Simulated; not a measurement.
From one set of inputs to another, one input at a time: diffusion-limited precipitation (Ham) of oxygen in silicon, with curvature and internal gettering. Computed by a small Python program. Command: `OMP_NUM_THREADS=1 python calculate.py 3029243 3029244 out.jsonl oxyprecip ladder`. One thread of a shared host (Intel(R) Xeon(R) Processor @ 2.30GHz), about 0.03 s of CPU time with the checks.

N equal spheres grow from a supersaturated solution; each draws the steady flux of an isolated sphere, and the matrix concentration C falls as they grow.

The inputs printed are set A. Inputs not listed in the table keep their values of set A, so the rows need not describe a real material.

Inputs (values chosen for the exercise, modelled on interstitial oxygen and iron in Czochralski silicon): oxygen concentration C0 = 8.8e+17 1/cm^3; solubility prefactor = 8.3e+22 1/cm^3; solubility energy = 1.53 eV; diffusion prefactor = 0.12 cm^2/s; diffusion energy = 2.51 eV; oxygen density in the precipitate C_p = 4.6e+22 1/cm^3; interface energy gamma = 0.32 J/m^2; precipitate density N = 1e+10 1/cm^3; starting radius r0 = 1.7 nm; temperature T = 925 C; time t = 7.2 h.

Constants: k_B = 8.617333262e-05 eV/K; k_B = 1.380649e-23 J/K.

Method:
- C* and D are prefactor x exp(-energy/(k_B T)); S = C0/C*; capillary length l = 2 gamma/(C_p k_B T); critical radius r_c = l/ln S (strain ignored).
- Temperatures in kelvin are T(C) + 273.15.
- Final radius without curvature: r_f = (r0^3 + 3 (C0 - C*)/(4 pi N C_p))^(1/3); time constant tau = 1/(4 pi N D r_f). Early law: r^2 = r0^2 + 2 D t (C0 - C*)/C_p.
- dr/dt = D (C - C* exp(l/r))/(C_p r), C = C0 - (4 pi/3) N C_p (r^3 - r0^3), integrated adaptively (tolerance 1e-10); oxygen precipitated = C0 - C, its share of the excess = (C0 - C)/(C0 - C*).

Each row keeps all changes above it:
```
input moved                          from       to  radius r (nm)  oxygen precipitated (1/cm^3)  time constant tau (h)
set A                                   -        -         17.839                    1.0929e+16                 87.432
interface energy gamma (J/m^2)       0.32     0.41         17.830                    1.0912e+16                 87.432
starting radius r0 (nm)               1.7      1.1         17.781                    1.0830e+16                 87.432
solubility prefactor (1/cm^3)     8.3e+22  8.9e+22         17.755                    1.0783e+16                 87.507
temperature T (C)                     925     1050         48.992                    2.2657e+17                  9.178
time t (h)                            7.2     0.97         19.138                    1.3504e+16                  9.178
oxygen concentration C0 (1/cm^3)  8.8e+17    9e+17         19.398                    1.4061e+16                  9.098
```

Radius r goes from 17.8 to 19.4, a factor 1.09 in all. The largest single move comes from temperature T (a factor 2.76), and time t works against it (a factor 0.391). Oxygen precipitated goes from 1.09e16 to 1.41e16, a factor 1.29 in all. The largest single move comes from temperature T (a factor 21.0), and time t works against it (a factor 0.0596). Time constant tau goes from 87.4 to 9.10, a factor 0.104 in all. The largest single move comes from temperature T (a factor 0.105). The single moves hold for this order of the switches; the total does not depend on the order.

Extremes, crossings and ranges named in words are read from the listed rows.
